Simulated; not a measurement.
Worked calculation: transient enhanced diffusion after implantation: plus-n interstitials, dissolving clusters and loss to the surface. Computed by a small Python program that keeps every step. Command: `OMP_NUM_THREADS=1 python calculate.py 3007954 3007955 out.jsonl ted walk`. One thread of a shared host (Intel(R) Xeon(R) Processor @ 2.30GHz), about 0.01 s of CPU time with the checks. Intermediate numbers are printed to about 5 digits and carried at full precision; extremes and crossings named in words are read from the listed rows.

The implant leaves n Q interstitials in clusters at depth R_p. While clusters last they hold the free interstitials at a supersaturation S = C_I/C_I*; interstitials drain to the surface, and the part f_I of the dopant diffusion that uses interstitials speeds up in proportion to S.

Inputs (values chosen for the exercise, modelled on boron in silicon):

| quantity | value | unit |
|---|---|---|
| dopant prefactor D0 | 0.893 | cm^2/s |
| dopant activation energy E | 3.47 | eV |
| interstitial share f_I of the diffusion | 0.95 | - |
| prefactor of D_I C_I* | 1.5e+26 | 1/(cm s) |
| activation energy of D_I C_I* | 4.92 | eV |
| prefactor S0 of the supersaturation | 2.6e-05 | - |
| energy E_S of the supersaturation | 1.49 | eV |
| implant dose Q | 3.7e+13 | 1/cm^2 |
| interstitials kept per ion n | 1.5 | - |
| depth of the damage R_p | 12 | nm |
| surface recombination length L_s | 24 | nm |
| starting width of the dopant profile sigma_0 | 9 | nm |
| anneal (peak) temperature T | 950 | C |
| hold time t | 680 | s |

Anneal: isothermal.

Constants: k_B = 8.617333262e-05 eV/K.

## Rates at the anneal temperature

D* = D0 exp(-E/(k_B T)); D_I C_I* = P0 exp(-E_I/(k_B T)); S = 1 + S0 exp(E_S/(k_B T)); flux to the surface J = D_I C_I* (S - 1)/(R_p + L_s); D/D* = f_I S + (1 - f_I)/S, taking vacancies as depleted to 1/S. 1 nm = 1e-7 cm. Temperatures in kelvin are T(C) + 273.15.

equilibrium diffusivity D* = 4.5011e-15 cm^2/s

D_I C_I* = 8.0183e+05 1/(cm s)

supersaturation S = 36.831

flux J = 7.9807e+12 1/(cm^2 s)

enhancement D/D* = 34.991

## Duration and total effect at this temperature

The clusters last tau = n Q/J. If they dissolve fully at this T, the extra budget is (D/D* - 1) D* tau.

duration tau = 6.9543 s

extra budget if complete = 1.0640e-12 cm^2

For f_I S well above 1 this is f_I n Q (R_p + L_s) D*/(D_I C_I*) = 1.07e-12 cm^2, which does not depend on S.

## The anneal

Isothermal: T is constant for the time t. Integrate dN/dt = -J while N > 0 from N = n Q, and d(Dt)/dt = D* (D/D*) while N > 0, D* afterwards; sigma^2 = sigma_0^2 + 2 (Dt).

budget (Dt) with the transient = 4.1247e-12 cm^2

budget without it = 3.0607e-12 cm^2

share of interstitials left = 0

final width sigma = 30.099 nm

width without the transient = 26.328 nm

The clusters are gone before the end. The budget is 1.35 times the equilibrium one. Caution: a constant S is a simplification: real clusters ripen, so S falls during the anneal; extrinsic diffusion, dopant clustering and the effect of the surface on the dopant profile are ignored.

## Complete anneals at different temperatures

Each row is isothermal and lasts just tau = n Q/J; total budget D* (D/D*) tau, equilibrium part D* tau; sigma^2 = sigma_0^2 + 2 (Dt).

Removing all clusters:

| T (C) | S | tau (s) | total budget (cm^2) | equilibrium part (cm^2) | sigma (nm) |
|---|---|---|---|---|---|
| 700 | 1354.4 | 2.9711e+04 | 3.6535e-11 | 2.8394e-14 | 85.953 |
| 750 | 569.0 | 4.0257e+03 | 1.5710e-11 | 2.9064e-14 | 56.772 |
| 800 | 259.5 | 6.5714e+02 | 7.3167e-12 | 2.9685e-14 | 39.298 |
| 850 | 127.1 | 1.2606e+02 | 3.6553e-12 | 3.0262e-14 | 28.497 |
| 900 | 66.5 | 2.7835e+01 | 1.9444e-12 | 3.0800e-14 | 21.677 |
| 950 | 36.8 | 6.9543e+00 | 1.0953e-12 | 3.1302e-14 | 17.322 |
| 1000 | 21.6 | 1.9374e+00 | 6.5101e-13 | 3.1772e-14 | 14.533 |
| 1050 | 13.3 | 5.9449e-01 | 4.0744e-13 | 3.2213e-14 | 12.747 |
| 1100 | 8.6 | 1.9880e-01 | 2.6827e-13 | 3.2627e-14 | 11.604 |

tau falls by a factor 150000 from the first row to the last, with an activation energy near E_I - E_S = 3.43 eV. The total budget goes from 3.65e-11 to 2.68e-13 cm^2: a hotter anneal gives less diffusion, as D*/(D_I C_I*) falls with an energy E_I - E = 1.45 eV. This is why damage is removed hot and fast.

Checks made by the program: budget against direct integration (relative difference below 1e-10).
